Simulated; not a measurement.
Inside a calculation. Model: scattering rates of a carrier in a spherical band by Fermi's golden rule. Computed by a small Python program that keeps every step. Command: `OMP_NUM_THREADS=1 python calculate.py 3012755 3012756 out.jsonl scatter walk`. One thread of a shared host (Intel(R) Xeon(R) Processor @ 2.30GHz), about 0.01 s of CPU time with the checks. Intermediate numbers are printed to about 6 digits and carried at full precision; extremes and crossings named in words are read from the listed rows.

For isotropic or elastic processes the rate listed is the momentum relaxation rate; for polar optical scattering the out-scattering rate W and the momentum rate W (1 - (k'/k) <cos>) differ. Transfer to upper valleys is left out, so total rates above their minima (about 0.3 eV in GaAs) are too low.

Inputs (values chosen for the exercise, modelled on CdS):
```
quantity,value,unit
effective mass m,0.196,m_0
static permittivity eps_s,8.7,-
high-frequency permittivity eps_inf,5.3,-
density rho,4820,kg/m^3
sound velocity v_l,4370,m/s
acoustic deformation potential D_A,8,eV
optical phonon energy hbar w,37.3,meV
piezoelectric coupling K,0.15,-
ionised impurity density N_I,4.9e+17,1/cm^3
temperature T,100,K
carrier energy E,90,meV
alloy fraction x,0.17,-
alloy potential U,1.3,eV
equivalent cubic lattice constant a,5.82,angstrom
```

Crystal: polar. Band: parabolic. Impurity formula: Brooks-Herring. Further scattering: alloy.

Constants: m_0 = 9.1093837015e-31 kg; e = 1.602176634e-19 C; hbar = 1.054571817e-34 J s; k_B = 8.617333262e-05 eV/K; eps_0 = 8.8541878128e-12 F/m; k_B = 1.380649e-23 J/K; hbar = 6.582119569e-16 eV s.

## The band at energy E

Parabolic band: E = hbar^2 k^2/(2 m), speed v = hbar k/m, states per spin, volume and energy g(E) = m k/(2 pi^2 hbar^2). Masses are multiplied by m_0 and all formulas are in SI units.

wave number k = 0.680437 1/nm

speed v = 401901 m/s

g(E) = 8.86668e+19 1/(eV cm^3)

## Phonon occupation and screening length

Phonon occupation N_q = 1/(exp(hbar w/(k_B T)) - 1). Debye screening by free carriers of density N_I: L_s = sqrt(eps_s eps_0 k_B T/(e^2 N_I)).

N_q = 0.0133637

screening length L_s = 2.90782 nm

Above the threshold emission is favoured over absorption by (N_q + 1)/N_q = exp(hbar w/k_B T) = 75.8, apart from the density of final states. Caution: the doping exceeds half the effective density of states of one valley, so Debye screening (where used) and free final states are rough assumptions.

## Acoustic phonons

Acoustic deformation potential (elastic, equipartition, absorption and emission together): 1/tau = 2 pi k_B T D_A^2 g(E)/(hbar rho v_l^2).

acoustic rate = 8.12510e+11 1/s

## Polar optical phonons

Polar optical, unscreened: W = e^2 w (1/eps_inf - 1/eps_s) m (1 + 2 alpha E') ln|(k + k')/(k - k')| / (4 pi eps_0 hbar^2 k), times N_q for absorption (E' = E + hbar w) and N_q + 1 for emission (E' = E - hbar w > 0), with alpha = 0 for a parabolic band; mean cosine of the angle <cos> = (k^2 + k'^2)/(2 k k') - 1/ln|(k + k')/(k - k')|. Momentum rate of a polar process: W (1 - (k'/k) <cos>).

Polar optical processes at E:
```
process,W (1/s),<cos>,momentum rate (1/s)
optical absorption,7.44099e+11,0.606567,2.07312e+11
optical emission,4.64990e+13,0.540322,2.72734e+13
```

The 1/q^2 coupling favours forward scattering: for absorption <cos> = 0.61 and the momentum rate is 0.28 times W.

## Ionised impurities

Singly charged impurities, momentum relaxation: 1/tau = N_I e^4 m (1 + 2 alpha E) Phi/(8 pi (eps_s eps_0)^2 hbar^3 k^3), with alpha = 0 for a parabolic band. Brooks-Herring: Phi = ln(1 + b) - b/(1 + b), b = 4 k^2 L_s^2.

b = 15.6592

ionised-impurity rate = 1.95952e+12 1/s

## All rates at E

Piezoelectric (elastic, unscreened, momentum relaxation): 1/tau = e^2 K^2 k_B T m (1 + 2 alpha E)/(2 pi eps_s eps_0 hbar^3 k), with alpha = 0 for a parabolic band. Alloy disorder: 1/tau = (2 pi/hbar) Omega x (1 - x) U^2 g(E), Omega = a^3/4 (other conventions for Omega rescale U). Rates add: 1/tau_m is the sum, and the mean free path is v tau_m.

Momentum relaxation rates:
```
process,rate (1/s),share (%)
acoustic,8.12510e+11,2.00281
optical absorption,2.07312e+11,0.511017
optical emission,2.72734e+13,67.2280
piezoelectric,3.68610e+11,0.908613
ionised impurity,1.95952e+12,4.83016
alloy,9.94713e+12,24.5194
```

momentum relaxation time tau_m = 24.6497 fs

mean free path = 9.90673 nm

The largest rate is optical emission (67 %), then alloy (25 %).

## Rates against energy

The formulas are those given above.

Momentum relaxation rates (1e12/s) and the total time:
```
E (meV),acoustic,optical absorption,optical emission,piezoelectric,ionised impurity,alloy,tau_m (fs)
3.7,0.16474,0.305874,0.0000,1.81797,13.2223,2.0169,57.0522
9.3,0.26119,0.293941,0.0000,1.14669,10.8475,3.1976,63.5047
19.0,0.37332,0.276606,0.0000,0.80225,7.4660,4.5704,74.1367
34.0,0.49940,0.255537,0.0000,0.59972,4.8589,6.1139,81.1200
41.0,0.54840,0.247390,19.8889,0.54613,4.1475,6.7138,31.1603
56.0,0.64092,0.232492,29.7164,0.46730,3.1278,7.8464,23.7918
82.0,0.77556,0.212434,28.2284,0.38617,2.1548,9.4948,24.2412
130.0,0.97652,0.186590,22.9986,0.30670,1.3285,11.9550,26.4888
220.0,1.27034,0.156841,17.2717,0.23576,0.7380,15.5521,28.3891
370.0,1.64743,0.129108,12.8587,0.18180,0.4011,20.1687,28.2591
```

The largest rate is ionised impurity from 3.70 to 19.0, alloy at 34.0, optical emission from 41.0 to 220, alloy at 370 meV. Crossing hbar w = 37.3 meV opens emission: tau_m goes from 81.1 to 31.2 fs between the two rows around it. The impurity rate goes between the last rows as E^-1.17, against the E^(-3/2) of unscreened Rutherford scattering; the acoustic rate follows g(E) and grows by a factor 10.0 over the table. At 3.7, 9.3, 41 meV hbar/tau exceeds E/2, so the golden rule loses its meaning there.

Checks made by the program: mean cosine against numerical integration over the angle (relative difference below 1e-10); Brooks-Herring rate against the angular integral of the screened Coulomb matrix element (relative difference below 1e-10).
